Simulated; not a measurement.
Inside a calculation. Model: MOS capacitor with interface traps: C-V stretch-out, conductance peak and subthreshold swing. Computed by a small Python program that keeps every step. Command: `OMP_NUM_THREADS=1 python calculate.py 3005695 3005696 out.jsonl mostraps walk`. One thread of a shared host (Intel(R) Xeon(R) Processor @ 2.30GHz), about 0.01 s of CPU time with the checks. Intermediate numbers are printed to about 7 digits and carried at full precision; extremes and crossings named in words are read from the listed rows.

Energies at the interface are counted from the valence band. psi > 0 means bending towards depletion, so the surface potential is -psi. Boltzmann statistics, full ionisation, no quantum confinement. Traps are neutral when filled up to E_n, with a sharp (zero-temperature) occupation.

Inputs (values chosen for the exercise, modelled on beta-Ga2O3, with an insulator like SiO2):

| quantity | value | unit |
|---|---|---|
| gap E_g | 4.85 | eV |
| electron mass m_e | 0.278 | m_0 |
| valleys M_c | 1 | - |
| hole mass m_h | 3.08 | m_0 |
| dielectric constant eps_s | 10.1 | - |
| doping N | 2.8e+16 | cm^-3 |
| insulator constant eps_ox | 3.84 | - |
| insulator thickness t_ox | 56 | nm |
| work-function difference phi_ms | -0.74 | V |
| fixed charge N_f | -1e+11 | cm^-2 |
| trap density D_0 | 2e+11 | cm^-2 eV^-1 |
| neutrality level E_n | 1.5 | eV |
| capture cross-section sigma | 7e-17 | cm^2 |
| band bending towards depletion psi | 0.65 | V |
| temperature T | 400 | K |
| edge density D_1 | 3.1e+12 | cm^-2 eV^-1 |
| tail width w | 0.12 | eV |

Substrate: n-type. Trap spectrum: U-shaped.

Constants: m_0 = 9.1093837015e-31 kg; k_B = 1.380649e-23 J/K; h = 6.62607015e-34 J s; k_B = 8.617333262e-05 eV/K; eps_0 = 8.8541878128e-12 F/m; e = 1.602176634e-19 C.

## Substrate and insulator

N_c = 2 M_c (2 pi m_e k_B T/h^2)^(3/2) and N_v = 2 (2 pi m_h k_B T/h^2)^(3/2), masses in units of m_0. n_i = sqrt(N_c N_v) exp(-E_g/2 k_B T); E_F = E_g - k_B T ln(N_c/N); phi_B = (k_B T/e) ln(N/n_i); L_D = sqrt(eps_s eps_0 k_B T/(e^2 N)); C_ox = eps_ox eps_0/t_ox.

k_B T = 0.03446933 eV

n_i = 9.611065e-12 cm^-3

bulk E_F = 4.666985 eV

phi_B = 2.179809 V

Debye length L_D = 26.21303 nm

C_ox = 0.06071443 microF/cm^2

effective density of states of the majority band = 5.663010e+18 cm^-3

## Charges at the given band bending

With u = psi/k_B T and r = (n_i/N)^2: F = sqrt(exp(-u) + u - 1 + r (exp(u) - u - 1)); Q_s = +sign(u) sqrt(2) eps_s eps_0 (k_B T/e) F/L_D; C_s = (eps_s eps_0/(sqrt(2) L_D)) |1 - exp(-u) + r (exp(u) - 1)|/F; at high frequency, below strong inversion, the terms in r are dropped. D(E) = D_0 + D_1 [exp(-E/w) + exp(-(E_g - E)/w)]. E_F at the interface is E_s = E_F - psi; Q_it = -e int from E_n to E_s of D(E) dE; C_it = e D(E_s) (per volt); V_G = phi_ms - psi - (Q_s + Q_it + e N_f)/C_ox.

E_s = 4.016985 eV

Q_s = 0.07027634 microC/cm^2

C_s = 0.05708597 microF/cm^2

C_s at high frequency = 0.05708597 microF/cm^2

D(E_s) = 2.029963e+11 cm^-2 eV^-1

Q_it = -0.08071092 microC/cm^2

C_it = 0.03252359 microF/cm^2

gate voltage V_G = -0.9542495 V

The traps hold negative charge because E_s lies above E_n. Caution: traps deeper than about 24 k_B T and minority carriers reach equilibrium slowly or not at all, so the charges here are limits for very slow sweeps.

## Capacitances, high-low extraction and swing

C_LF = [1/C_ox + 1/(C_s + C_it)]^-1; C_HF = [1/C_ox + 1/C_s(HF)]^-1; high-low estimate D = [(1/C_LF - 1/C_ox)^-1 - (1/C_HF - 1/C_ox)^-1]/e; stretch-out |dV_G/d psi| = 1 + (C_s + C_it)/C_ox; swing factor at this bending (the subthreshold swing when psi lies between phi_B and 2 phi_B) S = ln(10) (k_B T/e)(1 + (C_s(HF) + C_it)/C_ox).

C_LF = 0.03619245 microF/cm^2

C_HF = 0.02942216 microF/cm^2

high-low estimate of D = 2.029963e+11 cm^-2 eV^-1

stretch-out = 2.475919

swing factor S = 196.5101 mV/decade

The traps add 42.52 mV/decade to the swing, whose thermal limit is 79.4; psi is below phi_B, so S is not yet the subthreshold swing of a transistor.

## Conductance peak

v = sqrt(3 k_B T/m) with the majority mass; surface density n_s = N exp(-psi/k_B T); tau = 1/(sigma v n_s); for a continuum of levels G_p/omega = C_it ln(1 + omega^2 tau^2)/(2 omega tau), which peaks at omega tau = 1.98, the frequency 1.98/(2 pi tau); potential fluctuations are left out.

v = 2.557793e+07 cm/s

n_s = 1.809333e+08 cm^-3

trap time constant = 3.086868 s

peak frequency = 0.1020862 Hz

peak of G_p/omega = 0.01308655 microF/cm^2

The peak lies below 100 Hz: these traps are too slow for the usual window and need a higher temperature.

## The C-V curve with and without traps

C/C_ox = 1/(1 + C_ox/(C_s + C_it)) at low frequency; without traps C_it = Q_it = 0; the high-frequency column uses C_s(HF) alone.

Along the curve:

| psi (V) | E_s (eV) | V_G (V) | V_G, no traps (V) | C_LF/C_ox | C_LF/C_ox, no traps | C_HF/C_ox | D (cm^-2 eV^-1) |
|---|---|---|---|---|---|---|---|
| -0.0862 | 4.753185 | 2.572651 | 0.417596 | 0.9506477 | 0.9378258 | 0.9378258 | 1.583490e+12 |
| 0.0172 | 4.649785 | 1.264911 | -0.582548 | 0.8727962 | 0.8273270 | 0.8273270 | 7.844656e+11 |
| 0.2400 | 4.426985 | 0.188681 | -1.385019 | 0.7053748 | 0.6191155 | 0.6191155 | 2.912891e+11 |
| 0.4670 | 4.199985 | -0.484054 | -1.913401 | 0.6276641 | 0.5286664 | 0.5286664 | 2.137682e+11 |
| 0.6930 | 3.973985 | -1.059977 | -2.366350 | 0.5905536 | 0.4761715 | 0.4761715 | 2.020939e+11 |
| 0.9200 | 3.746985 | -1.598442 | -2.784447 | 0.5675690 | 0.4394304 | 0.4394304 | 2.003158e+11 |
| 1.1500 | 3.516985 | -2.119817 | -3.184348 | 0.5508293 | 0.4112202 | 0.4112202 | 2.000465e+11 |
| 1.3700 | 3.296985 | -2.602684 | -3.551093 | 0.5383429 | 0.3896170 | 0.3896170 | 2.000074e+11 |
| 1.6000 | 3.066985 | -3.095058 | -3.922076 | 0.5277098 | 0.3708970 | 0.3708970 | 2.000011e+11 |

The same range of bending takes 5.668 V with traps and 4.340 V without: a stretch-out of 30.6 %. The minimum of C_LF/C_ox among these rows rises from 0.371 to 0.528. Fixed charge shifts both curves rigidly by +0.264 V, while the shift from trap charge keeps one sign here and varies with the bending. Caution: with a gap of more than 50 k_B T deep traps and minority carriers reach equilibrium slowly or not at all, so this curve is a limit for very slow sweeps.

Checks made by the program: C_s against a finite difference of Q_s (relative difference below 1e-10); C_it against a finite difference of Q_it (relative difference below 1e-10).
